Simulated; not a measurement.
# Gas equilibrium in the Si-H-Cl system over solid silicon: deposition, etching and selectivity, step by step

A worked calculation. Computed by a small Python program that keeps every step. Command: `OMP_NUM_THREADS=1 python calculate.py 3022436 3022437 out.jsonl sicl walk`. One thread of a shared host (Intel(R) Xeon(R) Processor @ 2.30GHz), about 0.2 s of CPU time with the checks. Intermediate numbers are printed to about 7 digits and carried at full precision; extremes and crossings named in words are read from the listed rows.

Ideal gas over pure silicon; species H2, HCl, SiCl4, SiHCl3, SiH2Cl2, SiCl2; Cl2 and SiH4 are negligible. Pressures in bar.

Inputs (values chosen for the exercise, modelled on the Si-H-Cl system):
```
quantity,value,unit
temperature T,1410,K
pressure p,0.03,bar
source per H2 in the feed y_s,0.0012,-
HCl per H2 in the feed y_h,0,-
start: log10 p(HCl)/bar,-1.5,-
largest number of steps,60,-
```

Silicon source: SiHCl3.

dH of formation from Si, H2, Cl2 (kJ/mol): HCl -94.44, SiCl4 -656.2, SiHCl3 -499.3, SiH2Cl2 -323.4, SiCl2 -171.3

dS of formation (J/(mol K)): HCl 6.02, SiCl4 -125, SiHCl3 -102, SiH2Cl2 -92.8, SiCl2 35.5

Constants: R = 8.314462618 J/(mol K).

## Equilibrium constants

K_i = exp[-(dH_i - T dS_i)/(R T)]. Eliminating Cl2 with HCl, a species SiH_a Cl_c has p = K_i K_HCl^(-c) p(HCl)^c p(H2)^((a - c)/2) =: Q_i p(HCl)^c p(H2)^((a - c)/2).

log10 K_i: HCl 3.81299, SiCl4 17.77981, SiHCl3 13.16880, SiH2Cl2 7.13311, SiCl2 8.20012

log10 Q_i: SiCl4 2.527855, SiHCl3 1.729837, SiH2Cl2 -0.492863, SiCl2 0.574148

## Ratios in the feed

Per H2: Cl = 3 y_s + y_h, H = 2 + 1 y_s + y_h, Si = y_s. Cl/H is conserved; Si/Cl is not.

Cl/H = 0.001798921

Si/Cl in the feed = 0.3333333

## Solving for the gas

Two unknowns: for a trial p(HCl), p(H2) follows from the sum of pressures = p; the residual is r = log10[(sum c p)/(2 p(H2) + sum a p)] - log10(Cl/H), the sums running over all species with c chlorine and a hydrogen atoms, HCl included. Newton steps in log10 p(HCl) with a backward difference of 1e-6; where no p(H2) fits (a dash) the trial is lowered by 0.5 and later steps stay below it, by halving; the larger root for p(H2) is taken; stop at |r| < 1e-10.

Iteration:
```
step,log10 p(HCl),p(H2) (bar),residual r
1,-1.500000,-,-
2,-2.000000,-,-
3,-2.500000,0.02522736,1.831745e+00
4,-3.432651,0.02961331,5.763770e-01
5,-3.958641,0.02988848,2.090072e-02
6,-3.978950,0.02989365,1.347800e-05
7,-3.978963,0.02989365,0
```

partial pressures (bar): H2 0.02989365, HCl 1.049631e-04, SiCl4 4.579773e-11, SiHCl3 2.076671e-09, SiH2Cl2 3.541687e-09, SiCl2 1.382426e-06

converged (1 yes, 0 no) = 1

The main silicon carrier is SiCl2, with 100 % of the gaseous silicon.

## Deposition or etching

(Si/Cl) in equilibrium = sum of silicon species/(sum c p). Yield = 1 - (Si/Cl)eq/(Si/Cl)feed: positive for deposition, negative for etching. The feed is at the boundary when y_s/(Cl per H2) equals the equilibrium ratio.

Si/Cl in equilibrium = 0.01288353

equilibrium yield = 0.9613494

share of chlorine as HCl = 0.9742128

Up to 96 % of the silicon fed can deposit.

## Temperature

The formulas are those given above.

Shares of the gaseous silicon, Si/Cl and yield (1 - (Si/Cl)eq/(Si/Cl)feed):
```
T (K),SiCl4,SiHCl3,SiH2Cl2,SiCl2,Si/Cl,yield
900,0.1882794,0.7549151,0.04544225,0.0113632,0.1473886,0.5578343
1000,0.1186039,0.6689043,0.07300729,0.1394845,0.0407320,0.8778039
1100,0.0260969,0.2647806,0.06399453,0.6451280,0.0129231,0.9612308
1200,0.0025735,0.0457527,0.02303877,0.9286351,0.0107114,0.9678658
1300,0.0002776,0.0079995,0.00755797,0.9841649,0.0115452,0.9653645
1400,0.0000395,0.0017245,0.00279788,0.9954381,0.0127589,0.9617233
1500,0.0000072,0.0004528,0.00117432,0.9983657,0.0139980,0.9580061
1600,0.0000016,0.0001403,0.00054849,0.9993096,0.0151975,0.9544075
```

Si/Cl in equilibrium is least among these rows at 1200 K (0.0107), where the yield peaks at 0.968. On the cool side the chlorosilanes are stable and hold silicon; on the hot side SiCl2, favoured by entropy, takes it back (1.1 % of the gaseous silicon at 900 K, 99.9 % at 1600 K).

## Source concentration

No added HCl in this table; deposit per H2 = y_s x yield.

At T and p:
```
y_s,Cl/H,Si/Cl,yield,deposit per H2
0.001,0.0014993,0.0108227,0.9675319,0.00096753
0.003,0.0044933,0.0300828,0.9097515,0.00272925
0.01,0.0149254,0.0807032,0.7578904,0.00757890
0.03,0.0443350,0.1605528,0.5183417,0.01555025
0.06,0.0873786,0.2183322,0.3450034,0.02070021
0.1,0.1428571,0.2576864,0.2269409,0.02269409
0.2,0.2727273,0.3003235,0.0990296,0.01980592
0.35,0.4468085,0.3239878,0.0280367,0.00981283
```

The yield falls from 0.968 to 0.028 as the chlorine content rises, because the chlorides go as higher powers of p(HCl). The deposit per H2 peaks at y_s = 0.1.

Checks made by the program: sum of pressures and Cl/H (relative difference below 1e-10).
